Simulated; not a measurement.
Electron mobility of a polar semiconductor by Rode's iterative solution of the Boltzmann equation: one step, computed by a small program. Command: `OMP_NUM_THREADS=1 python calculate.py 3018131 3018132 out.jsonl rode walk`. One thread of a shared host (Intel(R) Xeon(R) Processor @ 2.30GHz), about 0.01 s of CPU time with the checks.

The distribution is f(E) + e F l(E) (-df/dE) cos(theta) for a weak field F, theta counted from the force; l(E) is a mean free path. Elastic processes enter by their momentum rate, polar optical phonons by out- and in-scattering terms. One valley only: where upper valleys lie close, measured mobilities are lower. The density n is prescribed, even where a narrow-gap material would have more intrinsic carriers.

Question. Fermi level and screening. Parabolic band: E = hbar^2 k^2/(2 m), speed v = hbar k/m, states per spin, volume and energy g(E) = m k/(2 pi^2 hbar^2). Masses are multiplied by m_0 and all formulas are in SI units. The reduced Fermi level eta = E_F/(k_B T) solves n = 2 Z int g f dE with f = 1/(1 + exp(x - eta)) (Z = 1 unless valleys are given); screening length L_s = sqrt(eps_s eps_0 k_B T/(e^2 dn/deta)), dn/deta = 2 Z int g f (1 - f) dE. Integrals over x = E/(k_B T) use 160 Gauss-Legendre points in u = sqrt(x) from 0 to sqrt(max(eta, 0) + 32). N_I = n (1 + C)/(1 - C).

Inputs (values chosen for the exercise, modelled on InP):
```
quantity                     value    unit
effective mass m            0.0794     m_0
static permittivity eps_s     12.5       -
electron density n         6.3e+14  1/cm^3
compensation ratio C          0.33       -
temperature T                  200       K
```

Band: parabolic. Elastic processes: acoustic, impurity.

Constants: k_B = 8.617333262e-05 eV/K; m_0 = 9.1093837015e-31 kg; e = 1.602176634e-19 C; hbar = 1.054571817e-34 J s; eps_0 = 8.8541878128e-12 F/m; k_B = 1.380649e-23 J/K.

Give: reduced Fermi level eta; screening length L_s; ionised impurity density N_I.

Answer.

reduced Fermi level eta = -6.184

screening length L_s = 137.5 nm

ionised impurity density N_I = 1.251e+15 1/cm^3
